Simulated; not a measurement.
Changing the total pressure p: silicon, its oxide and volatile SiO: active and passive oxidation, oxide removal in vacuum and hydrogen. Computed by a small Python program. Command: `OMP_NUM_THREADS=1 python calculate.py 3018872 3018873 out.jsonl sioeq sweep`. One thread of a shared host (Intel(R) Xeon(R) Processor @ 2.30GHz), about 0.01 s of CPU time with the checks.

Ideal gases, pure solids, standard pressure 1e5 Pa; N_Si = 49.9 atoms/nm^3, N_ox = 22.1 SiO2/nm^3, masses SiO 44.085 u and O2 31.998 u.

Inputs (values chosen for the exercise, modelled on the Si-O-H system):
```
quantity                                            value       unit
dH of Si + SiO2 -> 2 SiO(g)                         681.5     kJ/mol
dS of Si + SiO2 -> 2 SiO(g)                           336  J/(mol K)
temperature T                                        1020          K
oxidant fraction y                                     10        ppm
gas diffusivity of the oxidant at 273 K and 1e5 Pa    0.8     cm^2/s
diffusivity ratio D(SiO)/D(oxidant)                  0.57          -
boundary layer delta                                 0.22         cm
oxide thickness d                                     2.9         nm
evaporation coefficient alpha of SiO                0.068          -
```

Ambient: H2O in hydrogen.

Constants: R = 8.314462618 J/(mol K); u = 1.6605390666e-27 kg; k_B = 1.380649e-23 J/K.

Method:
- At the Si/SiO2 contact p_eq(SiO) = 1e5 Pa x exp[-(dH - T dS)/(2 R T)]. Free evaporation: flux = alpha p_eq/sqrt(2 pi M k_B T); two SiO remove one SiO2, so the oxide thins at flux/(2 N_ox).
- Wagner's model: across one boundary layer the oxidant flows in and SiO out, Si + H2O -> SiO + H2, so p_SiO(surface) = p_ox/ratio of diffusivities. Oxide forms when this reaches p_eq: p_c = [D(SiO)/D(ox)] p_eq. D = D0 (T/273)^1.75 (1e5/p); etch rate when active = D p_ox/(delta k_B T N_Si). The oxidant pressure at the surface is taken as zero.
- p_ox = y p.
- The net loss of SiO is the evaporation flux alpha p_eq/sqrt(2 pi M k_B T) in series with diffusion, D(SiO) p_eq/(delta k_B T) with D(SiO) = ratio x D0 (T/273)^1.75 (1e5/p), less the oxidant supply, p_ox/p_c times that diffusion flux; time = 2 N_ox d/flux; none if the net flux is not positive (shown as 0).

One run for each value; columns: (1) total pressure p (Pa); (2) temperature above which the surface stays bare (K); (3) p_ox/p_c; (4) bake time (s); (5) etch rate at min(p_ox, p_c) (nm/min):
```
(1)      (2)        (3)  (4)        (5)
100     1077  8.289e+00    0  3.761e+00
320     1111  2.652e+01    0  1.175e+00
1000    1146  8.289e+01    0  3.761e-01
3200    1185  2.652e+02    0  1.175e-01
10000   1225  8.289e+02    0  3.761e-02
32000   1269  2.652e+03    0  1.175e-02
100000  1315  8.289e+03    0  3.761e-03
```

Over the rows, temperature above which the surface stays bare (K) rises from 1080 to 1320 (exponent d ln y / d ln x 0.027 between the first rows and 0.032 between the last); p_ox/p_c rises from 8.29 to 8290 (exponent d ln y / d ln x about 1.0 throughout); bake time (s) does not change. The exponent of etch rate at min(p_ox, p_c) stays at -1: capped at p_c while D falls as 1/p. At fixed purity the oxidant pressure falls with the total pressure while p_c does not, so low pressure lowers the bake temperature. A bake time of 0 marks rows where oxide already present is not removed.

Caution (all rows): real oxides go by voids that nucleate and spread, which takes longer than uniform thinning.
